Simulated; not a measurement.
# p-channel MOS with a buried SiGe layer: buried and surface channels, step by step

A small program, about 0.04 s, one thread, Intel Xeon 2.30GHz (shared host): `OMP_NUM_THREADS=1 python calculate.py 2042039 2042040 out.jsonl` Printed values are rounded.

Gate, insulator, undoped silicon cap (tc), undoped SiGe layer (tw), n-type body with full ionisation. One permittivity for all semiconductor layers. u is the upward band bending at the top of the SiGe layer, where the buried holes p2 sit as a sheet; the surface holes p1 sit at the insulator. Each sheet is one two-dimensional band: p = D Vt ln(1 + exp(eta)), D = m m0 q/(pi hbar^2). E0 = Eg - Vt ln(Nc/Nd) is the height of the Fermi level above the valence edge in the neutral body. Cox = eps0 eox/tox.

Inputs (values chosen for the exercise); band and dielectric values close to those of silicon: temperature T = 250 K; band gap Eg = 1.13 eV; relative permittivity eps_r = 11.6; conduction-band density of states at T Nc = 2.11e19 cm^-3; relative permittivity of the gate insulator (close to zirconium oxide) eox = 24.3; insulator thickness tox = 4.5 nm; donor density of the body below the channel Nd = 3.7e17 cm^-3; flat-band voltage Vfb = 0.07 V; germanium fraction of the buried layer x = 0.16; valence-band offset per unit of x kv = 0.77 eV; silicon cap thickness tc = 3.3 nm; thickness of the SiGe layer tw = 7.9 nm; density-of-states mass of holes at the surface m1 = 0.5 m0; density-of-states mass of holes in the SiGe m2 = 0.31 m0; hole mobility at the surface u1 = 110 cm^2/(V s); hole mobility in the SiGe u2 = 120 cm^2/(V s); quantisation energy, taken equal in both channels Eq = 0.06 eV; gate voltage Vg = -1.47 V.

Constants: q = 1.602176634e-19 C, kB = 1.380649e-23 J/K, hbar = 1.054571817e-34 J s, m0 = 9.1093837015e-31 kg, Vt = kB T/q, eps0 = 8.8541878128e-14 F/cm where lengths are in cm. Results are converted to the units shown.

Range of the model: Fixed quantisation energies and sheet charges are rough: real levels rise with the field, and thin caps let the two channels merge.

## Starting value

u = 1 V.

u at the start = 1 V

## Iteration 1: new u

Depletion below the SiGe: u - Vt = q Nd W^2/(2 eps0 eps_r) + q Nd W tw/(eps0 eps_r); N_dep = Nd W; eta2 = (u + kv x - Eq - E0)/Vt; us = u + q (N_dep + p2) tc/(eps0 eps_r); eta1 = (us - Eq - E0)/Vt; Vg = Vfb - us - q (N_dep + p1 + p2)/Cox. Newton step u(new) = u - (Vg(u) - Vg)/s, s = dVg/du by central differences over 1e-6 V.

W = 50.8616 nm
N_dep = 1.88188e12 cm^-2
p2 = 3.54797e12 cm^-2
us = 1.27952 V
p1 = 3.68924e13 cm^-2
Vg(u) = -2.62771 V
s = -49.9708
u after iteration 1 = 0.976832 V

## Iteration 2: new u

As before.

W = 50.1745 nm
N_dep = 1.85646e12 cm^-2
p2 = 1.75489e12 cm^-2
us = 1.16274 V
p1 = 1.27713e13 cm^-2
Vg(u) = -1.64171 V
s = -33.7049
u after iteration 2 = 0.971738 V

## Course of the iteration

Stop when the step is below 1e-10 V, or after 40 iterations.

Course of the iteration:
```
iteration  u before the step (V)   step (V)
1                              1    -0.0232
2                       0.976832   -5.09e-3
3                       0.971738   -4.59e-4
4                       0.971279   -4.27e-6
5                       0.971274  -3.72e-10
6                       0.971274          0
```

Converged in 6 iterations.

## Hole sheets and mean mobility

converged u = 0.971274 V

Depletion below the SiGe: u - Vt = q Nd W^2/(2 eps0 eps_r) + q Nd W tw/(eps0 eps_r); N_dep = Nd W; eta2 = (u + kv x - Eq - E0)/Vt; us = u + q (N_dep + p2) tc/(eps0 eps_r); eta1 = (us - Eq - E0)/Vt; Vg = Vfb - us - q (N_dep + p1 + p2)/Cox. Share p2/(p1 + p2); mean mobility (u1 p1 + u2 p2)/(p1 + p2); field in the cap q (N_dep + p2)/(eps0 eps_r).

p2 = 1.44178e12 cm^-2
p1 = 8.62265e12 cm^-2
share in the SiGe = 14.3255 %
mean mobility = 111.433 cm^2/(V s)
field in the cap = 0.513541 MV/cm
drop across the cap = 0.169469 V

The drop across the cap is 1.38 of the offset kv x = 0.123 eV, so the surface is the deeper well for holes.
